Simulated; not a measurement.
Sublimation growth of silicon carbide: vapour species, transport through an inert gas, growth rate and heat balance: one step, computed by a small program. Command: `OMP_NUM_THREADS=1 python calculate.py 3121110 3121111 out.jsonl pvt walk`. One thread of a shared host (Intel(R) Xeon(R) Processor @ 2.30GHz), about 0.01 s of CPU time with the checks.

One-dimensional transport from source to seed; both surfaces are in equilibrium with SiC and carbon. Silicon is in excess in the vapour, so the carbon flux sets the growth. Molar volume of SiC 12.47 cm^3/mol; masses 28.09, 68.18 and 52.11 g/mol for Si, Si2C and SiC2.

Task: Vapour at seed and source. log10(p_i/Pa) = A_i - B_i/T. Si/C = (p_Si + 2 p_Si2C + p_SiC2)/(p_Si2C + 2 p_SiC2); the carbon carried is p_Si2C + 2 p_SiC2.

Inputs (values chosen for the exercise, of the order of those over SiC in contact with graphite): A(Si) = 12.83; B(Si) = 27540 K; A(Si2C) = 14.89; B(Si2C) = 34180 K; A(SiC2) = 15.06; B(SiC2) = 34020 K; seed temperature T = 2440 K; source less seed temperature = 18 K.

Give: pressures at the seed; pressures at the source; Si/C in the vapour at the seed; total at the source; ratio of carbon carried, source over seed.

Result:

pressures at the seed (Pa): Si 34.923, Si2C 7.617, SiC2 13.103

pressures at the source (Pa): Si 42.244, Si2C 9.647, SiC2 16.576

Si/C in the vapour at the seed = 1.8703

total at the source = 68.467 Pa

ratio of carbon carried, source over seed = 1.2653

Si is the main species at the seed.
